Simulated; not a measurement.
Inside a calculation. Model: sublimation growth of silicon carbide: vapour species, transport through an inert gas, growth rate and heat balance. Computed by a small Python program that keeps every step. Command: `OMP_NUM_THREADS=1 python calculate.py 3120565 3120566 out.jsonl pvt walk`. One thread of a shared host (Intel(R) Xeon(R) Processor @ 2.30GHz), about 0.01 s of CPU time with the checks. Intermediate numbers are printed to about 5 digits and carried at full precision; extremes and crossings named in words are read from the listed rows.

One-dimensional transport from source to seed; both surfaces are in equilibrium with SiC and carbon. Silicon is in excess in the vapour, so the carbon flux sets the growth. Molar volume of SiC 12.47 cm^3/mol; masses 28.09, 68.18 and 52.11 g/mol for Si, Si2C and SiC2.

Inputs (values chosen for the exercise, of the order of those over SiC in contact with graphite):

| quantity | value | unit |
|---|---|---|
| A(Si) | 12.79 | - |
| B(Si) | 27530 | K |
| A(Si2C) | 14.96 | - |
| B(Si2C) | 34210 | K |
| A(SiC2) | 15.09 | - |
| B(SiC2) | 34030 | K |
| seed temperature T | 2360 | K |
| source less seed temperature | 18 | K |
| gap L | 4 | cm |
| inert gas pressure p | 5800 | Pa |
| diffusivity at 273 K and 1e5 Pa | 0.13 | cm^2/s |
| temperature exponent of D | 1.62 | - |
| sticking coefficient alpha | 0.59 | - |
| thermal conductivity of the crystal | 0.23 | W/(cm K) |
| heat released per mole of SiC | 556 | kJ/mol |
| boule length | 3.5 | cm |

Constants: k_B = 1.380649e-23 J/K; u = 1.6605390666e-27 kg; N_A = 6.02214076e+23 1/mol.

## Vapour at seed and source

log10(p_i/Pa) = A_i - B_i/T. Si/C = (p_Si + 2 p_Si2C + p_SiC2)/(p_Si2C + 2 p_SiC2); the carbon carried is p_Si2C + 2 p_SiC2.

pressures at the seed (Pa): Si 13.327, Si2C 2.912, SiC2 4.683

pressures at the source (Pa): Si 16.332, Si2C 3.749, SiC2 6.021

Si/C in the vapour at the seed = 1.9413

total at the source = 26.102 Pa

ratio of carbon carried, source over seed = 1.2861

Si is the main species at the seed.

## Transport and growth rate

D = D0 (T_m/273)^n (1e5/p) at the mean temperature T_m. Flux of species i: J_i = (p_source - p_seed)/(R_d + R_i), R_d = k_B T_m L/D, R_i = 2 sqrt(2 pi m_i k_B T_m)/alpha for the two surfaces. Growth rate = (J_Si2C + 2 J_SiC2) V_m/N_A. Excess silicon = (J_Si + 2 J_Si2C + J_SiC2)/(J_Si2C + 2 J_SiC2) - 1.

D = 74.255 cm^2/s

R_d/R_i for SiC2 = 389.77

fluxes (1/(cm^2 s)): Si 1.7022e+15, Si2C 4.7372e+14, SiC2 7.5745e+14

growth rate = 0.0014824 mm/h

excess silicon per SiC grown = 0.71330

time for the boule at this rate = 23610 h

Diffusion through the gas limits the rate. These fluxes carry 0.71 silicon atoms per SiC beyond what growth needs; they must escape or react with the walls, and the source is left rich in carbon.

## Self-heating of the growth face

The heat of growth q = rate x heat/V_m must flow back through the boule and raises its face by q h/k. With the back of the boule held at T, the face sits at T + x where x = q(T + x, dT - x) h/k; other heat flows are left out.

heat of growth at the first rate = 0.0018360 W/cm^2

rise of the face x = 0.027901 K

rate with self-heating = 0.0014804 mm/h

loss of rate = 0.13702 %

## Pressure as the throttle

The formulas are those given above.

Against the inert gas pressure:

| p (Pa) | D (cm^2/s) | R_d/R_i for SiC2 | rate (mm/h) |
|---|---|---|---|
| 10 | 4.3068e+04 | 6.7201e-01 | 3.3995e-01 |
| 30 | 1.4356e+04 | 2.0160e+00 | 1.9000e-01 |
| 100 | 4.3068e+03 | 6.7201e+00 | 7.4715e-02 |
| 300 | 1.4356e+03 | 2.0160e+01 | 2.7334e-02 |
| 1000 | 4.3068e+02 | 6.7201e+01 | 8.4902e-03 |
| 3000 | 1.4356e+02 | 2.0160e+02 | 2.8589e-03 |
| 10000 | 4.3068e+01 | 6.7201e+02 | 8.6076e-04 |
| 30000 | 1.4356e+01 | 2.0160e+03 | 2.8721e-04 |
| 80000 | 5.3835e+00 | 5.3761e+03 | 1.0774e-04 |

The exponent d ln(rate)/d ln p is -0.53 between the first rows and -1.00 between the last; R_d equals R_i at p = 15 Pa. At 8e4 Pa the rate is 0.013 of that at 1000 Pa, which is why a high pressure can hold growth back during heat-up. Rows with p below a few times 26 Pa, the vapour pressure of the source, are outside the dilute model.

Checks made by the program: small-dT limit of the rate against the derivative of the pressures (relative difference 7e-06).
